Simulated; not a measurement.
# Changing the dissolved hydrogen [H2]

Model: hydrogen passivation and dissociation of interface defects with a spread of activation energies. Computed by a small Python program. Command: `OMP_NUM_THREADS=1 python calculate.py 3022045 3022046 out.jsonl passivation sweep`. One thread of a shared host (Intel(R) Xeon(R) Processor @ 2.30GHz), about 0.02 s of CPU time with the checks.

Active defects P react as P + H2 -> HP + H and HP -> P + H; released atomic hydrogen is removed. All defects start active. Activation energies are normally distributed, independently for the two reactions.

Inputs (values chosen for the exercise, close to those used for dangling bonds at Si/SiO2):
```
quantity                        value    unit
defect density N_0            7.5e+11   cm^-2
mean passivation energy E_f      1.54      eV
spread s_f                      0.075      eV
prefactor k_f0                5.9e-09  cm^3/s
mean dissociation energy E_d      2.7      eV
spread s_d                      0.084      eV
prefactor k_d0                1.1e+13     1/s
anneal temperature T              590       K
anneal time t                     290       s
```

Ambient: hydrogen.

Constants: k_B = 8.617333262e-05 eV/K.

Method. a = k_f0 [H2] exp(-E_f/k_B T), b = k_d0 exp(-E_d/k_B T); the active share of one kind of site is b/(a + b) + (a/(a + b)) exp(-(a + b) t). Full average: z from -5 to 5 in steps of 0.125 with normalised weights exp(-z^2/2), energy = mean + spread x z, over both energies.

One run for each value:
```
dissolved hydrogen [H2] (cm^-3)  active share  active share, single energy  steady active share, single energy
1.00e+14                               1.0000                       1.0000                           2.295e-03
4.00e+14                               0.9999                       1.0000                           5.748e-04
2.00e+15                               0.9993                       0.9998                           1.150e-04
7.00e+15                               0.9975                       0.9992                           3.286e-05
3.00e+16                               0.9898                       0.9964                           7.668e-06
1.00e+17                               0.9682                       0.9881                           2.301e-06
6.00e+17                               0.8581                       0.9306                           3.834e-07
2.00e+18                               0.6862                       0.7869                           1.150e-07
1.00e+19                               0.3598                       0.3017                           2.301e-08
```

Describe and explain the trends.

Over the rows, active share falls from 1.000 to 0.360 (exponent d ln y / d ln x -7.7e-5 between the first rows and -0.40 between the last); active share, single energy falls from 1.000 to 0.302; steady active share, single energy falls from 0.00230 to 2.30e-8 (exponent d ln y / d ln x about -1.00 throughout). The exponent of steady active share, single energy stays at -1: the exponent of the steady state b/(a + b) with a >> b.
